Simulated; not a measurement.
# Interface traps by the conductance method, a continuum of levels: two studies

MOS capacitor on an n-type substrate; psi is the band bending, negative in depletion; only majority carriers are counted. The traps exchange electrons with the conduction band; their admittance lies in parallel with Cd, and that pair in series with Cox and Rs. w = 2 pi f.

Values chosen for this exercise; band and dielectric values close to those of gallium nitride:
- T = 300 K (temperature)
- eps_r = 9.38 (relative permittivity)
- Nd = 2.3e17 cm^-3 (donor density)
- EOT = 18 nm (equivalent oxide thickness)
- ps = -0.237 V (band bending psi)
- sn = 1.1e-16 cm^2 (capture cross-section for electrons)
- vth = 2.7e7 cm/s (thermal velocity)
- Dit = 7.1e10 cm^-2 eV^-1 (interface trap density)
- Rs = 0 ohm cm^2 (series resistance times area)

Constants: q = 1.602176634e-19 C, kB = 1.380649e-23 J/K, Vt = kB T/q, eps0 = 8.8541878128e-14 F/cm where lengths are in cm. Results are converted to the units shown.

Each table varies one quantity; the others keep the values above.

## Sensitivity to the trap density

At the peak frequency, f = 22470 Hz. Cox = 3.9 eps0/EOT, LD = sqrt(eps0 eps_r Vt/(q Nd)), u = psi/Vt, Cd = (eps0 eps_r/(sqrt(2) LD)) |exp(u) - 1|/sqrt(exp(u) - u - 1); ns = Nd exp(u); tau = 1/(sn vth ns), Cit = q Dit (Dit per eV). With x = w tau: Gp/w = Cit ln(1 + x^2)/(2 x), Cp = Cd + Cit arctan(x)/x. Z = Rs + 1/(i w Cox) + 1/(Gp + i w Cp); the bridge reads 1/Z = Gm + i w Cm. Ignoring Rs: Gp/w = w Cox^2 Gm/[Gm^2 + w^2 (Cox - Cm)^2].

Sensitivity to the trap density:
```
Dit (cm^-2 eV^-1),Cit/Cox,Gp/w (nF/cm^2),Cm (nF/cm^2),Gm/w (nF/cm^2)
2.6e9,0.0021714,0.16761,112.05,0.028995
6.7e9,0.0055956,0.43193,112.11,0.074599
1.7e10,0.014198,1.0959,112.27,0.18853
4.4e10,0.036747,2.8365,112.69,0.48289
1.1e11,0.091868,7.0914,113.69,1.1770
2.9e11,0.24220,18.695,116.37,2.8980
7.4e11,0.61802,47.706,122.58,6.2687
1.9e12,1.5868,122.49,135.60,10.924
```

Gp/w is proportional to Dit, while the reading Gm/w rises from 0.0290 to 10.9 nF/cm^2, as Dit^(1.00) between the first two rows and Dit^(0.59) between the last two.

## The peak against band bending

The peak lies at x = 1.9803 with Gp/w = 0.40237 Cit. Dit and sn are taken as constant. The last column is the peak Gm/w reading at that frequency, Z = Rs + 1/(i w Cox) + 1/(Gp + i w Cp); the bridge reads 1/Z = Gm + i w Cm.

Result of one run:
```
ps (V),tau (s),peak frequency (Hz),Cd (nF/cm^2),Gm/w there (nF/cm^2)
-0.362,0.001765,178.5,213.4,0.9945
```

What becomes of these results when the band bending psi ps is changed from -0.362 to -0.246 V, all else the same?

Result of the changed run:
```
ps (V),tau (s),peak frequency (Hz),Cd (nF/cm^2),Gm/w there (nF/cm^2)
-0.246,1.987e-5,1.586e4,263.6,0.7898
```

The whole series:
```
ps (V),tau (s),peak frequency (Hz),Cd (nF/cm^2),Gm/w there (nF/cm^2)
-0.052,1.094e-8,2.881e7,622.7,0.2500
-0.09,4.758e-8,6.624e6,470.5,0.3767
-0.129,2.151e-7,1.465e6,382.2,0.5000
-0.168,9.723e-7,3.242e5,327.6,0.6094
-0.207,4.395e-6,7.171e4,290.5,0.7052
-0.246,1.987e-5,1.586e4,263.6,0.7898
-0.284,8.640e-5,3648,243.5,0.8635
-0.323,3.906e-4,807.0,226.9,0.9320
-0.362,0.001765,178.5,213.4,0.9945
```

The peak frequency falls from 2.88e7 to 179 Hz, a decade for every 59.5 mV of band bending, since ns falls as exp(psi/Vt). A bridge working from 100 Hz to 1 MHz sees the peak in 6 of these 9 rows, a window of 0.238 eV. The height of Gp/w stays at 4.58 nF/cm^2, while the reading Gm/w rises from 0.250 to 0.994 nF/cm^2.

A small program, `OMP_NUM_THREADS=1 python calculate.py 2030021 2030022 out.jsonl`; Intel Xeon 2.30GHz, shared host, one thread, about 0.01 s.

Time and hardware: the run behind this took under 0.01 s (wall time) on one thread of Intel Xeon at 2.3 GHz. The machine was shared with other jobs.
